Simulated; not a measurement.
# From one set of inputs to another, one input at a time

Model: sublimation growth of silicon carbide: vapour species, transport through an inert gas, growth rate and heat balance. Computed by a small Python program. Command: `OMP_NUM_THREADS=1 python calculate.py 3120569 3120570 out.jsonl pvt ladder`. One thread of a shared host (Intel(R) Xeon(R) Processor @ 2.30GHz), about 0.01 s of CPU time with the checks.

One-dimensional transport from source to seed; both surfaces are in equilibrium with SiC and carbon. Silicon is in excess in the vapour, so the carbon flux sets the growth. Molar volume of SiC 12.47 cm^3/mol; masses 28.09, 68.18 and 52.11 g/mol for Si, Si2C and SiC2.

The inputs printed are set A. Inputs not listed in the table keep their values of set A, so the rows need not describe a real material.

Inputs (values chosen for the exercise, of the order of those over SiC in contact with graphite):
```
quantity                         value    unit
A(Si)                            12.81       -
B(Si)                            27460       K
A(Si2C)                          14.96       -
B(Si2C)                          34170       K
A(SiC2)                          15.12       -
B(SiC2)                          34140       K
seed temperature T                2560       K
source less seed temperature        25       K
gap L                              1.1      cm
inert gas pressure p             13000      Pa
diffusivity at 273 K and 1e5 Pa  0.092  cm^2/s
temperature exponent of D         1.74       -
sticking coefficient alpha           1       -
boule length                       3.3      cm
```

Constants: k_B = 1.380649e-23 J/K; u = 1.6605390666e-27 kg; N_A = 6.02214076e+23 1/mol.

Method:
- log10(p_i/Pa) = A_i - B_i/T.
- Si/C = (p_Si + 2 p_Si2C + p_SiC2)/(p_Si2C + 2 p_SiC2); the carbon carried is p_Si2C + 2 p_SiC2.
- D = D0 (T_m/273)^n (1e5/p) at the mean temperature T_m. Flux of species i: J_i = (p_source - p_seed)/(R_d + R_i), R_d = k_B T_m L/D, R_i = 2 sqrt(2 pi m_i k_B T_m)/alpha for the two surfaces. Growth rate = (J_Si2C + 2 J_SiC2) V_m/N_A.
- Excess silicon = (J_Si + 2 J_Si2C + J_SiC2)/(J_Si2C + 2 J_SiC2) - 1.

Each row keeps all changes above it:
```
input moved                                from     to  growth rate (mm/h)  Si/C in the vapour at the seed  R_d/R_i for SiC2
set A                                         -      -              0.0375                          1.6231            400.84
boule length (cm)                           3.3    3.1              0.0375                          1.6231            400.84
gap L (cm)                                  1.1    1.4              0.0295                          1.6231            510.16
inert gas pressure p (Pa)                 13000   1000              0.3745                          1.6231             39.24
source less seed temperature (K)             25    120              3.2425                          1.6231             38.36
diffusivity at 273 K and 1e5 Pa (cm^2/s)  0.092  0.099              3.4823                          1.6231             35.65
seed temperature T (K)                     2560   2330              0.2248                          2.2266             39.95
```

Which inputs carry the difference?

Growth rate goes from 0.0375 to 0.225, a factor 5.99 in all. The largest single move comes from seed temperature T (a factor 0.0645), but it runs against the net change; the largest move in the direction of the net change is inert gas pressure p (a factor 12.7). Si/C in the vapour at the seed goes from 1.62 to 2.23, a factor 1.37 in all. The largest single move comes from seed temperature T (a factor 1.37). R_d/R_i for SiC2 goes from 401 to 40.0, a factor 0.0997 in all. The largest single move comes from inert gas pressure p (a factor 0.0769). The single moves hold for this order of the switches; the total does not depend on the order.

Caution (rows source less seed temperature, diffusivity at 273 K and 1e5 Pa): the vapour is not dilute in the inert gas, so convective (Stefan) flow, left out here, raises the flux. Caution (rows source less seed temperature, diffusivity at 273 K and 1e5 Pa): rates of several mm/h are above those at which good crystals are usually grown; heat removal and polytype stability then limit.

Extremes, crossings and ranges named in words are read from the listed rows.
